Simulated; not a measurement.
Heavy doping: band filling, gap narrowing, band tails and the effective intrinsic density: one step, computed by a small program. Command: `OMP_NUM_THREADS=1 python calculate.py 3027682 3027683 out.jsonl gapnarrow walk`. One thread of a shared host (Intel(R) Xeon(R) Processor @ 2.30GHz), about 0.02 s of CPU time with the checks.

An n-type crystal above its Mott density, with all dopants ionised: n = N_D - N_A, ionised centres N_I = N_D + N_A. Valleys are taken as spherical with mass m_e.

Question. What optics and devices see. n = M_c (1/(2 pi^2)) (m_e/(hbar^2/2m_0))^(3/2) int sqrt(E) f dE, f = 1/(1 + exp((E - E_F)/k_B T)); trapezoid rule in t = sqrt(E/k_B T), step 0.02 up to 12; E_F by bisection from the band edge. Absorption edge of a direct gap, from the valence band at k_F (T = 0 value) to the Fermi level: E_g - narrowing + E_F + (hbar^2/2m_0) k_F^2/m_h, k_F = (3 pi^2 n)^(1/3); the shift is the edge less E_g. n p/n_i^2 = exp(narrowing/k_B T) x (n/N) exp(-E_F/k_B T), N being the limit of n exp(-E_F/k_B T) far below the edge (taken at E_F = -12 k_B T); apparent narrowing = k_B T ln(n p/n_i^2).

Inputs (values chosen for the exercise, modelled on ZnSe):

| quantity | value | unit |
|---|---|---|
| gap E_g | 2.66 | eV |
| electron mass m_e | 0.155 | m_0 |
| valleys M_c | 1 | - |
| hole mass m_h | 0.768 | m_0 |
| temperature T | 300 | K |

Conduction band: parabolic.

n = 7.30e+18 cm^-3

E_F above the band edge = 81.40000 meV

gap narrowing = 68.87663 meV

Constants: k_B = 8.617333262e-05 eV/K; hbar^2/(2 m_0) = 3.80998212 eV angstrom^2.

Give: shift of the absorption edge; absorption edge; apparent narrowing; log10(n p/n_i^2).

Answer.

shift of the absorption edge = 30.39 meV

absorption edge = 2.690 eV

apparent narrowing = 27.85 meV

log10(n p/n_i^2) = 0.4679

Degeneracy takes back 41.0 meV of the 68.9 meV of narrowing, and the minority density stays above its ideal value n_i^2/n. Caution: the screening length is well below a*, where static Thomas-Fermi screening overstates the Coulomb hole.
